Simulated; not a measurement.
Worked calculation: deep trap from a strong local potential in a two-band host (Koster-Slater model with semi-elliptic bands). Computed by a small Python program that keeps every step. Command: `OMP_NUM_THREADS=1 python calculate.py 3012114 3012115 out.jsonl deeptrap walk`. One thread of a shared host (Intel(R) Xeon(R) Processor @ 2.30GHz), about 0.04 s of CPU time with the checks. Intermediate numbers are printed to about 6 digits and carried at full precision; extremes and crossings named in words are read from the listed rows.

The valence band spans -2 W_v to 0 and the conduction band E_g to E_g + 2 W_c. The orbital at the impurity site has weight f_v in the valence band and 1 - f_v in the conduction band, each spread as a semi-ellipse (2/(pi W^2)) sqrt(W^2 - x^2) about the band centre. The impurity adds U to this orbital. Spin is left out.

Inputs (values chosen for the exercise, with a gap close to that of GaP): gap E_g = 2.31 eV; half-width of the valence band W_v = 4.8 eV; half-width of the conduction band W_c = 4.4 eV; valence weight f_v of the site orbital = 0.53; impurity potential U = 17.8 eV; levels per band n = 3; trial energy E = 0.294 eV.

Impurity: repulsive, acceptor-like.

## Green function at the trial energy

In the gap G(E) = f_v (2/W_v^2)[x - sqrt(x^2 - W_v^2)] - (1 - f_v)(2/W_c^2)[y - sqrt(y^2 - W_c^2)], x = E + W_v, y = E_g + W_c - E. The potential that would put a level at E is U = 1/G(E).

valence part = 0.155893 1/eV

conduction part = -0.0847948 1/eV

G(E) = 0.0710983 1/eV

potential needed = 14.0650 eV

## Thresholds and the vacancy level

G falls across the gap from G(0) to G(E_g). A repulsive U binds if U > 1/G(0), an attractive one if U < 1/G(E_g); the vacancy level (U infinite) solves G(E) = 0 (bisection).

G(0) = 0.141010 1/eV

G(E_g) = -0.127843 1/eV

repulsive threshold = 7.09171 eV

attractive threshold = -7.82212 eV

vacancy level = 1.26231 eV

## The trap level

The trap level solves G(E) = 1/U (bisection). With D = -dG/dE = D_v + D_c, D_v = f_v (2/W_v^2)[x/sqrt(x^2 - W_v^2) - 1] and D_c = (1 - f_v)(2/W_c^2)[y/sqrt(y^2 - W_c^2) - 1], the weight on the impurity orbital is 1/(U^2 D) and the conduction-band character is D_c/D.

trap level E_t = 0.447394 eV

weight on the impurity orbital = 0.0360551

conduction-band character = 0.224794

depth below the conduction band = 1.86261 eV

The level comes up from the valence band and has covered 35 % of the way to the vacancy level, which it can never pass; 96 % of the state lies on host orbitals.

## The same problem as a small matrix

Each band is replaced by n levels e_k = centre + W cos(k pi/(n + 1)) with weights w_k = f (2/(n + 1)) sin^2(k pi/(n + 1)), k = 1..n (valence first); H_kl = e_k delta_kl + U sqrt(w_k w_l).

host levels e_k (eV): [-1.40589, -4.80000, -8.19411, 9.82127, 6.71000, 3.59873]

weights w_k: [0.1325, 0.2650, 0.1325, 0.1175, 0.2350, 0.1175]

H (eV):
```
[[0.9526, 3.3354, 2.3585, 2.2210, 3.1410, 2.2210],
 [3.3354, -0.0830, 3.3354, 3.1410, 4.4420, 3.1410],
 [2.3585, 3.3354, -5.8356, 2.2210, 3.1410, 2.2210],
 [2.2210, 3.1410, 2.2210, 11.9128, 2.9578, 2.0915],
 [3.1410, 4.4420, 3.1410, 2.9578, 10.8930, 2.9578],
 [2.2210, 3.1410, 2.2210, 2.0915, 2.9578, 5.6902]]
```

## Levels of the small matrix

Diagonalise H (2n rows). The trap level, between the highest valence and the lowest conduction e_k, is number n + 1 from below for an attractive impurity and number n for a repulsive one.

levels (eV): [-7.5560, -3.1207, 0.3599, 4.5357, 8.8231, 20.4880]

trap level of the matrix = 0.359903 eV

It misses the Green-function level by -0.0875 eV. The lone level at 20.49 eV is the split-off partner, which holds a large part of the impurity orbital.

## Chemical trend: level against potential

U is 1.05, 1.2, 1.5, 2, 3, 5, 10 and 30 times the threshold, rounded to three digits; the largest values are formal and only show the vacancy limit.

Trend:
```
U (eV)  E_t (eV)  weight on the impurity  conduction character  E_t - vacancy level (eV)
7.45     0.00231               0.0123969              0.010853                  -1.26000
8.51     0.02916               0.0354766              0.041031                  -1.23315
10.60    0.12312               0.0500856              0.093937                  -1.13919
14.20    0.30020               0.0457855              0.168177                  -0.96211
21.30    0.55910               0.0281225              0.267049                  -0.70322
35.50    0.82067               0.0118588              0.366045                  -0.44165
70.90    1.03795               0.0031473              0.449089                  -0.22437
213.00   1.18767               0.0003513              0.506700                  -0.07465
```

dE_t/dU equals the weight on the impurity, which peaks at 0.050 (U = 10.6 eV) and falls to 3.5e-4 in the last row, so beyond the peak each further eV of potential moves the level less. The level nears the vacancy level, 1.262 eV, as 1/U: it is 0.224 eV away at 10 times the threshold and 0.075 eV at 30 times, and the state is then host-like.

## Opening the gap, as alloying or pressure does

The conduction band is shifted rigidly; widths, weights and U stay.

Against the gap:
```
E_g (eV)  E_t (eV)  depth below E_c (eV)  conduction character
1.16      0.186138               0.97386              0.225146
1.50      0.263330               1.23667              0.228166
1.85      0.343204               1.50680              0.227851
2.08      0.395476               1.68452              0.226588
2.31      0.447394               1.86261              0.224794
2.66      0.525494               2.13451              0.221384
3.00      0.600126               2.39987              0.217566
3.70      0.749431               2.95057              0.208894
```

As the conduction band moves up by 2.540 eV the level follows by 0.563 eV, a mean slope of 0.22; the local slope is the conduction character. A shallow donor would follow with slope 1 and a shallow acceptor with slope 0.

Checks made by the program: closed form against a 4000-point quadrature of the densities of states (relative difference below 1e-10); 200 levels per band against the Green function (relative difference below 1e-10).
